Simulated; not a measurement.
Sublimation growth of silicon carbide: vapour species, transport through an inert gas, growth rate and heat balance: one step, computed by a small program. Command: `OMP_NUM_THREADS=1 python calculate.py 3120867 3120868 out.jsonl pvt walk`. One thread of a shared host (Intel(R) Xeon(R) Processor @ 2.30GHz), about 0.01 s of CPU time with the checks.

One-dimensional transport from source to seed; both surfaces are in equilibrium with SiC and carbon. Silicon is in excess in the vapour, so the carbon flux sets the growth. Molar volume of SiC 12.47 cm^3/mol; masses 28.09, 68.18 and 52.11 g/mol for Si, Si2C and SiC2.

Task: Vapour at seed and source. log10(p_i/Pa) = A_i - B_i/T. Si/C = (p_Si + 2 p_Si2C + p_SiC2)/(p_Si2C + 2 p_SiC2); the carbon carried is p_Si2C + 2 p_SiC2.

Inputs (values chosen for the exercise, of the order of those over SiC in contact with graphite):
```
quantity                      value  unit
A(Si)                         12.79     -
B(Si)                         27480     K
A(Si2C)                       14.92     -
B(Si2C)                       34210     K
A(SiC2)                       15.05     -
B(SiC2)                       34130     K
seed temperature T             2420     K
source less seed temperature     25     K
```

Give: pressures at the seed; pressures at the source; Si/C in the vapour at the seed; total at the source; ratio of carbon carried, source over seed.

Result:

pressures at the seed (Pa): Si 27.20, Si2C 6.08, SiC2 8.84

pressures at the source (Pa): Si 35.54, Si2C 8.48, SiC2 12.33

Si/C in the vapour at the seed = 2.028

total at the source = 56.35 Pa

ratio of carbon carried, source over seed = 1.394

Si is the main species at the seed.
